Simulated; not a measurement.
Comparisons within one model: k.p theory built from an empirical-pseudopotential calculation at Gamma. A value that a table varies takes the place of the one given here.

Empirical pseudopotential on the fcc lattice, atoms at +/- tau, tau = a (1,1,1)/8, no spin-orbit coupling. H(G,G') = c (2 pi/a)^2 |k + G|^2 delta + VS(q) cos(q.tau) + i VA(q) sin(q.tau), q = G - G', c = hbar^2/2m0; k and G in units of 2 pi/a; VS at |q|^2 = 3, 8, 11 and VA at 3, 4, 11, in rydberg, zero elsewhere. The basis is fixed: all 65 G with |G|^2 up to Gcut. Energies are counted from the fourth level at Gamma.

k.p in the lowest n states at Gamma: H_nm = (E_n + c k^2) delta + 2 c k.<n|G|m>, k in 1/angstrom; with all states of the basis it is exact.

Empirical pseudopotential on the fcc lattice, atoms at +/- tau, tau = a (1,1,1)/8, no spin-orbit coupling. H(G,G') = c (2 pi/a)^2 |k + G|^2 delta + VS(q) cos(q.tau) + i VA(q) sin(q.tau), q = G - G', c = hbar^2/2m0; k and G in units of 2 pi/a; VS at |q|^2 = 3, 8, 11 and VA at 3, 4, 11, in rydberg, zero elsewhere. The basis holds all G with |G|^2 up to a cut-off. Energies are counted from the fourth level at Gamma.

For a multiplet A of d_A states, W(B) = (4 c/(3 d_A)) sum over n in A, m in B and i = x, y, z of |<n|G_i|m>|^2 (G in 1/angstrom, <n|G_i|m> = sum_G c_n(G)* G_i c_m(G)); the mean inverse mass of A is 1 + sum_B W(B)/(E_A - E_B). Multiplets with W = 0 are left out.

Valence parameters: D(u) = c + 4 c^2 sum_m <n|u.G|m><m|u.G|n'>/(0 - E_m) on the valence triplet, in units of c, has eigenvalues L, M, M along [100] and (L + 2M + 2N)/3, (L + 2M - N)/3 twice along [111]; g1 = -(L + 2M)/3, g2 = -(L - M)/6, g3 = -N/6.

Constants: hbar^2/2m0 = 3.80998211 eV angstrom^2; Ry = 13.60569312 eV.

Inputs chosen for the exercise (near those of GaP; shifted at random, so the results belong to these values and not to a real crystal):

| symbol | value | unit | meaning |
|---|---|---|---|
| a | 5.43 | angstrom | lattice constant |
| VS | (-0.222, 0.029, 0.07) | Ry | symmetric form factors |
| VA | (0.122, 0.068, 0.02) | Ry | antisymmetric form factors |
| Gcut | 16 | (2 pi/a)^2 | largest \|G\|^2 of the fixed basis |
| VS3 | -0.222 | Ry |  |
| VS8 | 0.029 | Ry |  |
| VS11 | 0.07 | Ry |  |
| VA3 | 0.122 | Ry |  |
| VA4 | 0.068 | Ry |  |
| VA11 | 0.02 | Ry |  |

## How many bands a k.p model needs: band 5 from Gamma to L

Band 5 (counted from below) at k = f (0.5, 0.5, 0.5) 2 pi/a; n ends on whole multiplets.

Energies (eV):

| f | n = 8 | n = 15 | n = 27 | n = 65 (exact) |
|---|---|---|---|---|
| 0.000 | 2.613 | 2.613 | 2.613 | 2.613 |
| 0.125 | 2.991 | 2.982 | 2.981 | 2.981 |
| 0.250 | 3.586 | 3.396 | 3.393 | 3.392 |
| 0.375 | 4.107 | 3.366 | 3.359 | 3.355 |
| 0.500 | 4.635 | 3.149 | 3.136 | 3.126 |
| 0.625 | 5.235 | 2.928 | 2.905 | 2.889 |
| 0.750 | 5.934 | 2.765 | 2.726 | 2.702 |
| 0.875 | 6.743 | 2.681 | 2.620 | 2.586 |
| 1.000 | 7.667 | 2.687 | 2.594 | 2.548 |

What does this show?

With n = 8 the band stays within 0.05 eV of the exact one up to f = 0.125 (error at L: +5.119 eV). With n = 15 the band stays within 0.05 eV of the exact one up to f = 0.625 (error at L: +0.139 eV). With n = 27 the band stays within 0.05 eV of the exact one over the whole line (error at L: +0.046 eV). A smaller basis can only raise a level. The exact band has its minimum on these points at f = 1.000; n = 8 puts it at f = 0.000.

## Convergence with the plane-wave basis

E_s is the lowest empty singlet, Ep its W to the valence triplet, m its mass.

Results:

| cut-off | plane waves | E_s (eV) | Ep (eV) | m (m0) | g1 | g2 | g3 |
|---|---|---|---|---|---|---|---|
| 8 | 27 | 2.642 | 18.12 | 0.1285 | 3.67 | 0.82 | 1.49 |
| 11 | 51 | 2.584 | 18.68 | 0.1227 | 3.81 | 0.95 | 1.51 |
| 12 | 59 | 2.611 | 18.62 | 0.1244 | 3.86 | 0.91 | 1.52 |
| 16 | 65 | 2.613 | 18.62 | 0.1244 | 3.87 | 0.91 | 1.52 |
| 19 | 89 | 2.614 | 18.62 | 0.1245 | 3.86 | 0.91 | 1.51 |
| 20 | 113 | 2.630 | 18.61 | 0.1252 | 3.85 | 0.90 | 1.51 |
| 24 | 137 | 2.632 | 18.60 | 0.1253 | 3.85 | 0.90 | 1.51 |

How do the results move?

Against the last row, E_s errs most, by -0.048 eV, at cut-off 11, and by -0.002 eV in the last row but one. Ep varies by 3.0 % over the table and m by 4.6 %: the mass, near E_s/Ep, inherits the errors of both. Local form factors fix the converged values only roughly. The gap is a difference of two levels, so it need not converge steadily, and here it does not.

## What each form factor does (empirical-pseudopotential levels)

Lowest empty singlet and triplet at Gamma and the valence width there (fixed basis); lowest empty level at X = (1,0,0) and L = (1/2,1/2,1/2) from the valence top, these levels and that top with all |k + G|^2 up to 21. Singlet and triplet count orbital degeneracy. VS3 is VS at |q|^2 = 3, and so on. The row for a keeps the form factors fixed, so it is no model of a real expansion, which changes them too. Each row changes one parameter from the base and keeps the others.

Results:

| case | singlet (eV) | triplet (eV) | X (eV) | L (eV) | width (eV) |
|---|---|---|---|---|---|
| base | 2.613 | 5.168 | 2.209 | 2.547 | 13.179 |
| a = 5.484 angstrom | 2.671 | 5.193 | 2.353 | 2.637 | 12.901 |
| VS3 = -0.212 Ry | 2.561 | 5.035 | 1.958 | 2.421 | 13.184 |
| VS8 = 0.039 Ry | 3.016 | 5.069 | 2.217 | 2.733 | 13.037 |
| VS11 = 0.08 Ry | 3.058 | 5.287 | 2.436 | 2.806 | 12.998 |
| VA3 = 0.132 Ry | 2.685 | 5.290 | 2.419 | 2.619 | 13.213 |
| VA4 = 0.078 Ry | 2.599 | 5.387 | 2.224 | 2.746 | 13.210 |
| VA11 = 0.03 Ry | 2.309 | 5.161 | 2.079 | 2.422 | 13.279 |

What can be read from the table?

The largest shifts from the base row, up to three for each result and ties (the steps differ in size, so this ranks the rows, not the parameters). singlet (eV): VS11 +0.445, VS8 +0.402, VA11 -0.304. triplet (eV): VA4 +0.219, VS3 -0.133, VA3 +0.122. X (eV): VS3 -0.251, VS11 +0.227, VA3 +0.209. L (eV): VS11 +0.259, VA4 +0.199, VS8 +0.186. width (eV): a -0.277, VS11 -0.181, VS8 -0.142.

(a small program, `OMP_NUM_THREADS=1 python calculate.py 1080880 1080881 out.jsonl`, Intel(R) Xeon(R) Processor @ 2.30GHz, 1 thread, shared host, about 0.3 s.)
